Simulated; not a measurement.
Interface traps by the conductance method, a continuum of levels: two steps of the calculation.

MOS capacitor on an n-type substrate; psi is the band bending, negative in depletion; only majority carriers are counted. The traps exchange electrons with the conduction band; their admittance lies in parallel with Cd, and that pair in series with Cox and Rs. w = 2 pi f.

Values chosen for this exercise: series resistance times area Rs = 0.021 ohm cm^2; signal frequency f = 3.8e5 Hz.

Task 1. Parallel conductance and capacitance. With x = w tau: Gp/w = Cit ln(1 + x^2)/(2 x), Cp = Cd + Cit arctan(x)/x.

Cd = 147.01691 nF/cm^2
tau = 1.0565165e-6 s
Cit = 149.00243 nF/cm^2

Give: x; Gp/w; Cp.

Result 1.

x = 2.523
Gp/w = 58.96 nF/cm^2
Cp = 217.5 nF/cm^2

The peak of Gp/w lies at x = 1.98 with the height 0.402 Cit; this frequency gives 0.396 Cit.

Task 2. What the bridge reads. Z = Rs + 1/(i w Cox) + 1/(Gp + i w Cp); the bridge reads 1/Z = Gm + i w Cm.

Cox = 123.32619 nF/cm^2
Gp/w = 58.964883 nF/cm^2
Cp = 217.50747 nF/cm^2

Wanted: Cm; Gm/w.

Result 2.

Cm = 79.94 nF/cm^2
Gm/w = 7.813 nF/cm^2

Computed by a small program: `OMP_NUM_THREADS=1 python calculate.py 2030118 2030119 out.jsonl`, one thread of a shared Intel Xeon 2.30GHz, about 0.02 s for the whole run.
